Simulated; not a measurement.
# From centre value c_m, closed form back to prefactor of D_I C_I*

Model: interstitial-substitutional diffusion of a fast metal impurity in a wafer (kick-out and dissociative mechanisms). Computed by a small Python program. Command: `OMP_NUM_THREADS=1 python calculate.py 3023721 3023722 out.jsonl kickout inv`. One thread of a shared host (Intel(R) Xeon(R) Processor @ 2.30GHz), about 0.2 s of CPU time with the checks.

The metal moves as an interstitial A_i and dissolves on lattice sites either by kicking out a self-interstitial (A_i = A_s + I) or by filling a vacancy (A_i + V = A_s). With A_i at its solubility, local equilibrium and c = C_s/C_s*, self-interstitials and vacancies obey C_I/C_I* = 1/c and C_V/C_V* = c.

Inputs (values chosen for the exercise, loosely like those of gold in silicon):

| quantity | value | unit |
|---|---|---|
| prefactor of D_i C_i* | 2.8e+21 | 1/(cm s) |
| energy of D_i C_i* | 3.01 | eV |
| energy of D_I C_I* | 4.96 | eV |
| prefactor of D_V C_V* | 4.7e+22 | 1/(cm s) |
| energy of D_V C_V* | 4.11 | eV |
| prefactor of the solubility C_s* | 1e+23 | 1/cm^3 |
| energy of C_s* | 1.78 | eV |
| temperature T | 1075 | C |
| wafer thickness d | 525 | um |
| time t | 25000 | s |

Constants: k_B = 8.617333262e-05 eV/K.

Method:
- Each transport product and the solubility is prefactor x exp(-energy/(k_B T)). D_A = D_i C_i*/C_s*, D_K = D_I C_I*/C_s*, D_F = D_V C_V*/C_s*.
- Temperatures in kelvin are T(C) + 273.15.
- Pure kick-out: the centre rises as c_m = (2/d) sqrt(pi D_K t) while c_m is small. Pure dissociative or sink-rich cases give erfc profiles with depth 2 sqrt(D_F t) or 2 sqrt(D_A t). The short time that the interstitial metal needs to fill the wafer is neglected.

Problem. A run gave the result below. Find the prefactor of D_I C_I*, known to lie between 9.2e+25 and 2.1e+26 1/(cm s).

centre value c_m, closed form = 0.4586052

Solution.

Each step takes the trial c = (a f_b - b f_a)/(f_b - f_a), f being the result less the target and a, b, c the logarithms of the listed values; c replaces end b, the old b replaces a if the sign of f changed, and otherwise f_a is halved.

Scan of the range:

| prefactor of D_I C_I* (1/(cm s)) | centre value c_m, closed form |
|---|---|
| 9.20e+25 | 0.368490 |
| 1.06e+26 | 0.395535 |
| 1.21e+26 | 0.422595 |
| 1.39e+26 | 0.452938 |
| 1.59e+26 | 0.484429 |
| 1.83e+26 | 0.519705 |
| 2.10e+26 | 0.556726 |

False position (Illinois rule, in the logarithm of the input) inside the bracket:

| step | end a | end b | trial | centre value c_m, closed form |
|---|---|---|---|---|
| 1 | 1.39000e+26 | 1.59000e+26 | 1.42404e+26 | 0.458450 |
| 2 | 1.59000e+26 | 1.42404e+26 | 1.42497e+26 | 0.458601 |
| 3 | 1.59000e+26 | 1.42497e+26 | 1.42502e+26 | 0.458609 |
| 4 | 1.42497e+26 | 1.42502e+26 | 1.42500e+26 | 0.458605 |

Centre value c_m, closed form rises at every point of a 13-point scan of the range (every second point is shown), so one value fits; it is bracketed by 1.39e26 and 1.59e26. The scan shows a pure power law with exponent 0.5000, so scaling from any one row also gives the answer directly. Answer: prefactor of D_I C_I* = 1.425e26 1/(cm s).

Caution: c_m is no longer small, and the square-root law is derived for small c_m only.
